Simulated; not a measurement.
# Competing polymorphs of an oxide film: bulk, surface, grain-boundary, dopant and field terms, step by step

A worked calculation. Computed by a small Python program that keeps every step. Command: `OMP_NUM_THREADS=1 python calculate.py 3004770 3004771 out.jsonl polymorph walk`. One thread of a shared host (Intel(R) Xeon(R) Processor @ 2.30GHz), about 0.01 s of CPU time with the checks. Intermediate numbers are printed to about 5 digits and carried at full precision; extremes and crossings named in words are read from the listed rows.

Phases: monoclinic m (reference), polar orthorhombic o, tetragonal t. Free energies per formula unit (f.u.); 1 J/m^2 x angstrom^3/nm = 6.241509 meV.

Inputs (values chosen for the exercise, of the order of those of hafnia and zirconia):

| quantity | value | unit |
|---|---|---|
| energy of the polar phase o over m | 80.9 | meV/f.u. |
| energy of the tetragonal phase t over m | 106 | meV/f.u. |
| entropy of o over m | 0.0076 | meV/(f.u. K) |
| entropy of t over m | 0.045 | meV/(f.u. K) |
| surface energy of m | 2.77 | J/m^2 |
| surface energy of o | 2.38 | J/m^2 |
| surface energy of t | 2.09 | J/m^2 |
| volume per formula unit Omega | 34.8 | angstrom^3 |
| film thickness h | 15 | nm |
| grain radius R | 19 | nm |
| temperature T | 300 | K |
| dopant content x | 0.86 | % |
| shift of o per % of dopant | -9 | meV/f.u. |
| shift of t per % of dopant | -13 | meV/f.u. |
| polarisation of o | 41 | microcoulomb/cm^2 |
| field E | 3.9 | MV/cm |
| width sigma of ln R | 0.5 | - |
| interlayer thickness (SiO2) | 0.48 | nm |

Geometry: free particles.

permittivities of m, o, t: 19  26  43

## Bulk terms

Bulk term b = H - T S + (shift) x, zero for m. The undoped bulk turns from m to t at T = H_t/S_t.

b (meV/f.u.): m 0.00, o 70.88, t 81.32

bulk m-t temperature = 2355.6 K

## Free energies of the grain

Area per volume: A = 3/R for a sphere; G = b + gamma Omega A.

area per volume A = 0.15789 1/nm

G less G(m) (meV/f.u.): m 0.000, o 57.505, t 57.999

G(o) - G(m) = 57.505 meV/f.u.

G(t) - G(o) = 0.49432 meV/f.u.

The lowest phase is m, by 57.5 meV/f.u. over o, as in the bulk terms. Caution: this is an equilibrium ranking; real films often keep the phase that nucleates first on cooling from t.

## Crossing points

With G = b + gamma Omega A (b the bulk free energy per formula unit, A the area per volume), two phases i, j cross at A_ij = (b_j - b_i)/(Omega (gamma_i - gamma_j)); o has a window only if A_mo < A_ot.

A_mo = 0.83674 1/nm

A_ot = 0.16574 1/nm

A_mt = 0.55058 1/nm

o has no window: the sequence goes from m to t at A = 0.551 1/nm.

## Phase shares in a spread of grain sizes

Grain radii are log-normal by volume with median R and width sigma; the share with A above A* is that with radius below R*, R* = 3/A* (all if A* <= 0), share = (1/2) erfc[-ln(R*/R)/(sqrt 2 sigma)]. Effective permittivity of a layer of thickness h built of such grains, taken in parallel: sum of share x eps; EOT = interlayer + 3.9 h/eps.

volume shares: m 0.99376, o 0.00000, t 0.00624

share of o = 0

effective permittivity = 19.150

equivalent oxide thickness = 3.5349 nm

One phase holds nearly all the volume.

## A field

The polar phase gains -P E Omega (1 microcoulomb/cm^2 x MV/cm x angstrom^3 = 0.006241509 meV); the dielectric term -(1/2) eps_0 (eps - 1) E^2 Omega is left out. Where t lies below o, o is reached at E_up = [G(o) - G(t)]/(P Omega), else 0.

gain P E Omega = 34.731 meV/f.u.

G(t) - G(o) in the field = 35.225 meV/f.u.

crossing field E_up = 0 MV/cm

o already lies below t. m lies lower than both at zero field, so this holds only while m is avoided.

## Dopant series

Bulk term b = H - T S + (shift) x, zero for m.

Against dopant content:

| x (%) | A_mo (1/nm) | A_ot (1/nm) | share m | share o | share t |
|---|---|---|---|---|---|
| 0.0 | 0.92811 | 0.22035 | 0.99707 | 0 | 0.0029 |
| 1.0 | 0.82187 | 0.15685 | 0.99291 | 0 | 0.0071 |
| 2.0 | 0.71562 | 0.09335 | 0.98195 | 0 | 0.0181 |
| 3.0 | 0.60937 | 0.02985 | 0.95161 | 0 | 0.0484 |
| 4.0 | 0.50313 | -0.03366 | 0.86518 | 0 | 0.1348 |
| 5.0 | 0.39688 | -0.09716 | 0.62918 | 0 | 0.3708 |
| 6.5 | 0.23752 | -0.19241 | 0.01618 | 0 | 0.9838 |
| 8.0 | 0.07815 | -0.28767 | 0.00000 | 0 | 1.0000 |
| 10.0 | -0.13434 | -0.41467 | 0.00000 | 0 | 1.0000 |

The dopant lowers t by 13 and o by 9 meV per %, so A_ot falls more slowly than A_mo. The share of o stays under 2 % at every content listed. t holds the majority from x = 6.5 % on.

Checks made by the program: equal free energies at A_mt (relative difference below 1e-10).
